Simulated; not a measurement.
Worked calculation: gas equilibrium in the Si-H-Cl system over solid silicon: deposition, etching and selectivity. Computed by a small Python program that keeps every step. Command: `OMP_NUM_THREADS=1 python calculate.py 3003337 3003338 out.jsonl sicl walk`. One thread of a shared host (Intel(R) Xeon(R) Processor @ 2.30GHz), about 0.1 s of CPU time with the checks. Intermediate numbers are printed to about 5 digits and carried at full precision; extremes and crossings named in words are read from the listed rows.

Ideal gas over pure silicon; species H2, HCl, SiCl4, SiHCl3, SiH2Cl2, SiCl2; Cl2 and SiH4 are negligible. Pressures in bar.

Inputs (values chosen for the exercise, modelled on the Si-H-Cl system):

| quantity | value | unit |
|---|---|---|
| temperature T | 1060 | K |
| pressure p | 0.01 | bar |
| source per H2 in the feed y_s | 0.047 | - |
| HCl per H2 in the feed y_h | 0.0067 | - |
| start: log10 p(HCl)/bar | -2 | - |
| largest number of steps | 60 | - |

Silicon source: SiHCl3.

dH of formation from Si, H2, Cl2 (kJ/mol): HCl -94.57, SiCl4 -659.8, SiHCl3 -499.1, SiH2Cl2 -325.7, SiCl2 -170

dS of formation (J/(mol K)): HCl 6.04, SiCl4 -128, SiHCl3 -100, SiH2Cl2 -94.7, SiCl2 36.1

Constants: R = 8.314462618 J/(mol K).

## Equilibrium constants

K_i = exp[-(dH_i - T dS_i)/(R T)]. Eliminating Cl2 with HCl, a species SiH_a Cl_c has p = K_i K_HCl^(-c) p(HCl)^c p(H2)^((a - c)/2) =: Q_i p(HCl)^c p(H2)^((a - c)/2).

log10 K_i: HCl 4.976, SiCl4 25.827, SiHCl3 19.371, SiH2Cl2 11.103, SiCl2 10.263

log10 Q_i: SiCl4 5.9246, SiHCl3 4.4439, SiH2Cl2 1.1518, SiCl2 0.3115

## Ratios in the feed

Per H2: Cl = 3 y_s + y_h, H = 2 + 1 y_s + y_h, Si = y_s. Cl/H is conserved; Si/Cl is not.

Cl/H = 0.071919

Si/Cl in the feed = 0.31821

## Solving for the gas

Two unknowns: for a trial p(HCl), p(H2) follows from the sum of pressures = p; the residual is r = log10[(sum c p)/(2 p(H2) + sum a p)] - log10(Cl/H), the sums running over all species with c chlorine and a hydrogen atoms, HCl included. Newton steps in log10 p(HCl) with a backward difference of 1e-6; where no p(H2) fits (a dash) the trial is lowered by 0.5 and later steps stay below it, by halving; the larger root for p(H2) is taken; stop at |r| < 1e-10.

Iteration:

| step | log10 p(HCl) | p(H2) (bar) | residual r |
|---|---|---|---|
| 1 | -2.0000 | - | - |
| 2 | -2.5000 | - | - |
| 3 | -3.0000 | - | - |
| 4 | -3.5000 | 0.0094743 | -1.3721e-01 |
| 5 | -3.4526 | 0.0093385 | 6.5654e-03 |
| 6 | -3.4547 | 0.0093454 | 1.3883e-05 |
| 7 | -3.4547 | 0.0093454 | 4.8073e-11 |

partial pressures (bar): H2 0.0093454, HCl 3.5103e-04, SiCl4 1.4613e-04, SiHCl3 1.2863e-04, SiH2Cl2 1.7476e-06, SiCl2 2.7013e-05

converged (1 yes, 0 no) = 1

The main silicon carrier is SiCl4, with 48 % of the gaseous silicon.

## Deposition or etching

(Si/Cl) in equilibrium = sum of silicon species/(sum c p). Yield = 1 - (Si/Cl)eq/(Si/Cl)feed: positive for deposition, negative for etching. The feed is at the boundary when y_s/(Cl per H2) equals the equilibrium ratio.

Si/Cl in equilibrium = 0.22011

equilibrium yield = 0.30829

share of chlorine as HCl = 0.25455

Up to 31 % of the silicon fed can deposit. A small yield means low supersaturation, which suppresses nucleation on oxide masks and favours selective growth. Caution: at this temperature surface kinetics limit the rate, and the equilibrium yield only bounds the size of the real one.

## Temperature

The formulas are those given above.

Shares of the gaseous silicon, Si/Cl and yield (1 - (Si/Cl)eq/(Si/Cl)feed):

| T (K) | SiCl4 | SiHCl3 | SiH2Cl2 | SiCl2 | Si/Cl | yield |
|---|---|---|---|---|---|---|
| 900 | 0.52074 | 0.47084 | 0.0050858 | 0.00333 | 0.26591 | 0.16436 |
| 1000 | 0.51450 | 0.45034 | 0.0055798 | 0.02958 | 0.24025 | 0.24502 |
| 1100 | 0.43464 | 0.39054 | 0.0057075 | 0.16912 | 0.20671 | 0.35041 |
| 1200 | 0.21889 | 0.22900 | 0.0043745 | 0.54774 | 0.18509 | 0.41835 |
| 1300 | 0.04786 | 0.07044 | 0.0020881 | 0.87961 | 0.18623 | 0.41476 |
| 1400 | 0.00743 | 0.01673 | 0.0008255 | 0.97502 | 0.19512 | 0.38683 |
| 1500 | 0.00129 | 0.00435 | 0.0003452 | 0.99401 | 0.20409 | 0.35864 |
| 1600 | 0.00027 | 0.00131 | 0.0001591 | 0.99825 | 0.21214 | 0.33333 |

Si/Cl in equilibrium is least among these rows at 1200 K (0.1851), where the yield peaks at 0.418. On the cool side the chlorosilanes are stable and hold silicon; on the hot side SiCl2, favoured by entropy, takes it back (0.3 % of the gaseous silicon at 900 K, 99.8 % at 1600 K).

## Source concentration

No added HCl in this table; deposit per H2 = y_s x yield.

At T and p:

| y_s | Cl/H | Si/Cl | yield | deposit per H2 |
|---|---|---|---|---|
| 0.001 | 0.00150 | 0.00887 | 0.97340 | 0.000973 |
| 0.003 | 0.00449 | 0.03662 | 0.89015 | 0.002670 |
| 0.01 | 0.01493 | 0.12151 | 0.63547 | 0.006355 |
| 0.03 | 0.04433 | 0.19775 | 0.40675 | 0.012203 |
| 0.06 | 0.08738 | 0.22720 | 0.31841 | 0.019105 |
| 0.1 | 0.14286 | 0.24097 | 0.27708 | 0.027708 |
| 0.2 | 0.27273 | 0.25206 | 0.24383 | 0.048766 |
| 0.35 | 0.44681 | 0.25671 | 0.22987 | 0.080454 |

The yield falls from 0.973 to 0.230 as the chlorine content rises, because the chlorides go as higher powers of p(HCl). The deposit per H2 still rises in the last row.

Checks made by the program: sum of pressures and Cl/H (relative difference 1e-10).
